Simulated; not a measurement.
# Changing the oxidant fraction y

Model: silicon, its oxide and volatile SiO: active and passive oxidation, oxide removal in vacuum and hydrogen. Computed by a small Python program. Command: `OMP_NUM_THREADS=1 python calculate.py 3031477 3031478 out.jsonl sioeq sweep`. One thread of a shared host (Intel(R) Xeon(R) Processor @ 2.30GHz), about 0.01 s of CPU time with the checks.

Ideal gases, pure solids, standard pressure 1e5 Pa; N_Si = 49.9 atoms/nm^3, N_ox = 22.1 SiO2/nm^3, masses SiO 44.085 u and O2 31.998 u.

Inputs (values chosen for the exercise, modelled on the Si-O-H system):
```
quantity                                            value       unit
dH of Si + SiO2 -> 2 SiO(g)                         692.6     kJ/mol
dS of Si + SiO2 -> 2 SiO(g)                           330  J/(mol K)
temperature T                                        1440          K
total pressure p                                    10000         Pa
gas diffusivity of the oxidant at 273 K and 1e5 Pa   0.15     cm^2/s
diffusivity ratio D(SiO)/D(oxidant)                   0.6          -
boundary layer delta                                 0.21         cm
```

Ambient: O2 in an inert gas.

Constants: R = 8.314462618 J/(mol K); k_B = 1.380649e-23 J/K.

Method:
- At the Si/SiO2 contact p_eq(SiO) = 1e5 Pa x exp[-(dH - T dS)/(2 R T)].
- Wagner's model: across one boundary layer the oxidant flows in and SiO out, 2 Si + O2 -> 2 SiO, so p_SiO(surface) = 2 p_ox/ratio of diffusivities. Oxide forms when this reaches p_eq: p_c = (1/2) [D(SiO)/D(ox)] p_eq. D = D0 (T/273)^1.75 (1e5/p); etch rate when active = 2 D p_ox/(delta k_B T N_Si). The oxidant pressure at the surface is taken as zero.
- p_ox = y p.

One run for each value; columns: (1) oxidant fraction y (ppm); (2) temperature above which the surface stays bare (K); (3) etch rate at min(p_ox, p_c) (nm/min); (4) p_ox/p_c:
```
(1)          (2)         (3)         (4)
8.70e-05   944.3  1.3800e-04  2.5428e-07
3.60e-04   975.7  5.7103e-04  1.0522e-06
1.50e-03  1009.4  2.3793e-03  4.3841e-06
6.20e-03  1045.4  9.8344e-03  1.8121e-05
2.60e-02  1084.4  4.1241e-02  7.5991e-05
1.10e-01  1126.7  1.7448e-01  3.2150e-04
4.50e-01  1171.3  7.1379e-01  1.3152e-03
1.90e+00  1220.8  3.0138e+00  5.5532e-03
7.80e+00  1273.5  1.2372e+01  2.2797e-02
```

What does the table show, and why?

Over the rows, temperature above which the surface stays bare (K) rises from 944 to 1270 (exponent d ln y / d ln x 0.023 between the first rows and 0.030 between the last); etch rate at min(p_ox, p_c) (nm/min) rises from 1.38e-4 to 12.4 (exponent d ln y / d ln x about 1.0 throughout); p_ox/p_c rises from 2.54e-7 to 0.0228 (exponent d ln y / d ln x about 1.0 throughout). The exponent of etch rate at min(p_ox, p_c) stays at 1: supply-limited etching. Each decade of oxidant costs about 66 K in bake temperature on average, more at the hot end.

Extremes, crossings and ranges named in words are read from the listed rows.
